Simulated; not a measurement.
Comparisons within one model: six-band k.p model of the valence band of a wurtzite crystal. A value that a table varies takes the place of the one given here.

At k = 0: E1 = D1c + D2c + Te + Le (pure HH); E2, E3 = Le + u +/- sqrt(u^2 + 2 D3c^2), u = (D1c - D2c + Te)/2, D1c = Dcr, D2c = D3c = Dso/3. The weight of LH in state 2 is fL = (E2 - Le)^2/((E2 - Le)^2 + 2 D3c^2). Relative strengths of transitions to the conduction band: for E perpendicular to c (TE) 1/2, fL/2, (1 - fL)/2; for E along c (TM) 0, 1 - fL, fL, with one momentum element for both directions.

Strain of a c-plane layer: exx = eyy = e_par, ezz = -2 (C13/C33) e_par; Le = D1 ezz + D2 (exx + eyy), Te = D3 ezz + D4 (exx + eyy).

Conduction edge: Ec = (top of the unstrained valence band) + Eg + (a1 + D1) ezz + (a2 + D2)(exx + eyy).
Constants: kB = 8.617333262e-05 eV/K.

Parameters, chosen for this exercise (near those of AlN; not measured data):
- Dcr = -0.1825 eV (crystal-field splitting)
- Dso = 0.0182 eV (spin-orbit splitting)
- Eg = 6.262 eV (direct gap at Gamma from the top of the unstrained valence band)
- a1 = -3.55 eV (gap potential along c)
- a2 = -11.26 eV (gap potential in the plane)
- D1 = -17.1 eV
- D2 = 7.89 eV
- D3 = 9.07 eV
- D4 = -3.98 eV
- C13 = 111 GPa
- C33 = 384 GPa
- T = 300 K (temperature)
- e_par = -0.0147 (exx = eyy of a c-plane layer)

## Strain and the order of the valence edges

Edges from the unstrained top. Degree of polarisation (TE - TM)/(TE + TM), each state weighted by exp(E/kT) alone (equal densities of states).

Results:
```
e_par (%)  E1 (meV)  E2 (meV)  E3 (meV)     fL  lowest transition (eV)  polarisation
-1.20        -326.4    -306.1    -340.8  0.066                  6.5057        -0.426
-0.90        -289.0    -230.3    -302.2  0.014                  6.4456        -0.833
-0.60        -251.6    -153.7    -264.4  0.006                  6.3845        -0.958
-0.30        -214.2     -76.9    -226.8  0.003                  6.3233        -0.989
0.00         -176.8       0.0    -189.3  0.002                  6.2620        -0.996
0.30         -139.4      76.9    -151.9  0.001                  6.2007        -0.998
0.60         -102.0     153.9    -114.5  0.001                  6.1393        -0.999
0.90          -64.7     230.8     -77.0  0.001                  6.0779        -0.999
1.20          -27.3     307.8     -39.6  0.001                  6.0166        -0.999
```

E1 = E2 requires Dcr + Te = 0, which here falls at e_par = -1.38 %, outside the sweep, so state 2 stays on top. The polarisation goes from -0.43 to -1.00; the lowest transition moves by -204 meV per 1 % on average.

## Crystal field against spin-orbit coupling

No strain; Dcr is varied.

Results:
```
Dcr (meV)  Dcr/Dso  E1 (meV)  E2 (meV)  E3 (meV)  E1 - E2 (meV)  E1 - E3 (meV)     fL
-48.5        -2.66     -42.4       1.3     -55.9          -43.8           13.5  0.023
-24.3        -1.34     -18.2       2.3     -32.6          -20.5           14.4  0.065
-12.1        -0.66      -6.0       3.4     -21.6           -9.4           15.5  0.137
-6.1         -0.34       0.0       4.4     -16.6           -4.5           16.6  0.211
0.0           0.00       6.1       6.1     -12.1            0.0           18.2  0.333
6.1           0.34      12.2       8.6      -8.6            3.6           20.7  0.501
12.1          0.66      18.2      12.1      -6.1            6.1           24.2  0.666
24.3          1.34      30.4      21.6      -3.4            8.7           33.8  0.864
48.5          2.66      54.6      44.1      -1.7           10.5           56.2  0.964
```

At Dcr = 0 the cubic pattern returns: E1 = E2, E3 lies Dso = 18.2 meV lower and fL = 0.333 (1/3). For large positive Dcr, E1 - E2 tends to 2 Dso/3 = 12.1 meV (last row 10.5) and state 2 turns LH-like; for negative Dcr state 2 rises to the top and turns CH-like (98 % in the first row). In every row the two splittings add up to Dcr + Dso and multiply to (2/3) Dcr Dso.

## What each parameter does

Splittings at k = 0 under the strain, fL and the lowest transition. Each row changes one parameter from the base and keeps the others.

Results:
```
case              E1 - E2 (meV)  E1 - E3 (meV)      fL  lowest transition (eV)
base                       5.88          23.91  0.6533                  6.5456
a1 = -2.84 eV              5.88          23.91  0.6533                  6.5516
a2 = -9.008 eV             5.88          23.91  0.6533                  6.4794
C33 = 460.8 GPa           -0.85          17.80  0.3038                  6.5626
Dcr = -0.219 eV          -21.06          14.35  0.0626                  6.5610
D4 = -3.184 eV            -9.19          15.58  0.1393                  6.5598
Dso = 0.02184 eV           6.20          27.24  0.6025                  6.5446
D3 = 10.884 eV             9.07          36.14  0.8868                  6.5302
D2 = 9.468 eV              5.88          23.91  0.6533                  6.5456
```

The largest shifts from the base row, up to three for each result and ties (the steps differ in size, so this ranks the rows, not the parameters). E1 - E2 (meV): Dcr -26.94, D4 -15.08, C33 -6.74; unchanged at the printed digits by a1, a2 and D2. E1 - E3 (meV): D3 +12.23, Dcr -9.56, D4 -8.33; unchanged at the printed digits by a1, a2 and D2. fL: Dcr -0.5906, D4 -0.5140, C33 -0.3495; unchanged at the printed digits by a1, a2 and D2. lowest transition (eV): a2 -0.0662, C33 +0.0170, D3 -0.0154, Dcr +0.0154; unchanged at the printed digits by D2. D1 and D2 shift all valence edges and the conduction edge alike, so they drop out of splittings and transitions.

(a small program, `OMP_NUM_THREADS=1 python calculate.py 1051102 1051103 out.jsonl`, Intel(R) Xeon(R) Processor @ 2.30GHz, 1 thread, shared host, about 0.01 s.)
